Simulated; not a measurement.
Virtual-crystal alloy A(1-x)B(x) in sp3s* tight binding: sweeps and comparisons. A value that a table varies takes the place of the one given here.

sp3s* tight binding, nearest neighbours only: anion (a) at 0, cation (c) at a/4 (1,1,1), orbitals s, px, py, pz, s* on each; k in units of 2 pi/a. With phases e_j = exp(i (pi/2) k.n_j) for n = (1,1,1), (1,-1,-1), (-1,1,-1), (-1,-1,1): g0 = (e1+e2+e3+e4)/4, g1 = (e1+e2-e3-e4)/4, g2 = (e1-e2+e3-e4)/4, g3 = (e1-e2-e3+e4)/4. The diagonal holds the levels Esa, Epa, Exa (s*) and Esc, Epc, Exc. Anion-cation block: <sa|sc> = Vss g0; <sa|xc> = Vsapc g1; <xa|sc> = -Vscpa g1; <xa|xc> = Vxx g0; <xa|yc> = <ya|xc> = Vxy g3, <xa|zc> = <za|xc> = Vxy g2, <ya|zc> = <za|yc> = Vxy g1; <s*a|xc> = Vxapc g1; <xa|s*c> = -Vpaxc g1; y and z take g2 and g3 in place of g1; s-s* and s*-s* vanish.

Virtual crystal: a(x) = (1 - x) aA + x aB (Vegard); the six levels are averaged linearly; the seven couplings follow Harrison's rule, V(x) a(x)^2 = (1 - x) V_A aA^2 + x V_B aB^2. No spin-orbit coupling and no disorder. Gaps are measured from the top of the valence band at Gamma; the Delta value is the minimum on (kx,0,0) for kx from 0.5 to 1.

Inputs chosen for the exercise (A near a published set for GaAs, B for GaSb; such sets place X and L only to about 0.5 eV; not measured data): aA = 5.654 angstrom (lattice constant of A); aB = 6.097 angstrom (of B); pA = (-8.357, 1.037, -2.647, 3.676, 8.61, 6.734, -6.476, 1.951, 5.078, 4.489, 5.799, 4.85, 4.805) eV (order Esa, Epa, Esc, Epc, Exa, Exc, Vss, Vxx, Vxy, Vsapc, Vscpa, Vxapc, Vpaxc); pB = (-7.316, 0.855, -3.908, 2.913, 6.636, 5.975, -6.177, 1.577, 4.144, 4.964, 4.656, 5.006, 4.235) eV (the same for B); x = 0.5 (fraction of B).

## Gaps across the alloy

Bowing b from E(x) = (1 - x) E(0) + x E(1) - b x (1 - x), taken at x = 0.5.

Gaps (eV):
```
x      a (angstrom)   Gamma   Delta       L
0.000        5.6540  1.5742  2.0353  1.7051
0.125        5.7094  1.4639  1.9260  1.6029
0.250        5.7648  1.3572  1.8181  1.5027
0.375        5.8201  1.2541  1.7117  1.4047
0.500        5.8755  1.1547  1.6026  1.3087
0.625        5.9309  1.0590  1.4890  1.2150
0.750        5.9863  0.9671  1.3732  1.1236
0.875        6.0416  0.8790  1.2568  1.0346
1.000        6.0970  0.7947  1.1412  0.9480
```

bowing (eV): Gamma 0.119, Delta -0.058, L 0.071

What does this show, and why?

The lowest valley is Gamma throughout. The bowing is +0.119 (Gamma), -0.058 (Delta) and +0.071 eV (L); a positive value means that the gap sags below the straight line. The virtual crystal leaves out the part of the bowing that comes from disorder and bond relaxation, and this model places the Delta and L valleys only roughly, so crossings, or their absence, can differ from those of the real alloy.

## Two ways to average the couplings

The gaps with the 1/a^2 rule and with a plain linear average of all thirteen parameters.

Gaps (eV):
```
x      Gamma   Delta       L  Gamma, linear  Delta, linear  L, linear
0.10  1.4857  1.9477  1.6232         1.4900         1.9508     1.6265
0.25  1.3572  1.8181  1.5027         1.3662         1.8244     1.5097
0.50  1.1547  1.6026  1.3087         1.1665         1.6127     1.3181
0.75  0.9671  1.3732  1.1236         0.9758         1.3833     1.1308
0.90  0.8618  1.2336  1.0171         0.8659         1.2389     1.0206
```

How do the results move?

At x = 0.5 the two rules differ by -11.8 (Gamma), -10.1 (Delta) and -9.4 meV (L), with lattice constants 7.84 % apart: in terms of bowing, b = 4 times the sag at x = 0.5, the rule adds +0.047, +0.040 and +0.038 eV. The ends x = 0 and 1 are the same under both rules.

## Composition and lattice constants

Gaps of the alloy. Each row changes one parameter from the base and keeps the others.

Results:
```
case                 gap Gamma (eV)  gap Delta (eV)  gap L (eV)  kx of the Delta minimum
base                         1.1547          1.6026      1.3087                    0.916
x = 0.55                     1.1160          1.5576      1.2710                    0.904
aA = 5.541 angstrom          1.1551          1.5997      1.3079                    0.913
aB = 5.975 angstrom          1.1558          1.6054      1.3103                    0.920
```

What can be read from the table?

The largest shifts from the base row, up to three for each result and ties (the steps differ in size, so this ranks the rows, not the parameters). gap Gamma (eV): x -0.0387, aB +0.0011, aA +0.0004. gap Delta (eV): x -0.0450, aA -0.0029, aB +0.0028. gap L (eV): x -0.0378, aB +0.0015, aA -0.0008. kx of the Delta minimum: x -0.012, aB +0.004, aA -0.003. The lattice constants enter only through the weights of the couplings.

Run: a small program, `OMP_NUM_THREADS=1 python calculate.py 1480703 1480704 out.jsonl`; Intel(R) Xeon(R) Processor @ 2.30GHz, one thread, shared host; about 0.1 s of CPU time with all checks.
